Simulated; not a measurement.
Inside a calculation. Model: a single thermoelectric leg as a cooler, constant properties.

Numbers from a small program (`OMP_NUM_THREADS=1 python calculate.py 2800112 2800113 out.jsonl`; about 0.01 s on one thread of a shared Intel Xeon 2.30GHz). Printed values are rounded.

One leg between Th and Tc = Th - dT, with R = (l/sg + 2 rc)/A and K = ka A/l. Half of the Joule heat, contacts included, reaches each end.

Values chosen for this exercise:
- S = 141 uV/K (size of the Seebeck coefficient)
- sg = 1100 S/cm (electrical conductivity)
- ka = 2.21 W/(m K) (thermal conductivity)
- l = 2 mm (leg length)
- A = 3.9 mm^2 (leg area)
- Th = 300 K (hot-side temperature)
- rc = 2.6e-7 ohm cm^2 (resistivity of each of the two contacts)
- dT = 14 K (temperature difference)

## Resistance, conductance and the largest temperature difference

Z = S^2/(R K); the lowest cold side is Tc,min = (sqrt(1 + 2 Z Th) - 1)/Z, so dT,max = Z Tc,min^2/2.

R = 4.67534 mohm
K = 4.30950 mW/K
Z = 0.986730 x 1e-3 1/K
Z Th = 0.296019
dT,max = 34.7199 K

## The two working points

Z = S^2/(R K); the lowest cold side is Tc,min = (sqrt(1 + 2 Z Th) - 1)/Z, so dT,max = Z Tc,min^2/2. Qc = S Tc I - I^2 R/2 - K dT, power W = S dT I + I^2 R, COP = Qc/W. Qc is largest at I_q = S Tc/R, and COP at I_c = S dT/(R (Mz - 1)), Mz = sqrt(1 + Z (Th + Tc)/2), where COP = (Tc/dT)(Mz - Th/Tc)/(Mz + 1).

I_q = 8.62526 A
Qc at I_q = 113.578 mW
COP at I_q = 0.311302
I_c = 3.11850 A
Qc at I_c = 42.6897 mW
COP at I_c = 0.826939

The best COP is 4.05 % of the Carnot value Tc/dT, and it costs 62.4 % of the largest cooling power.
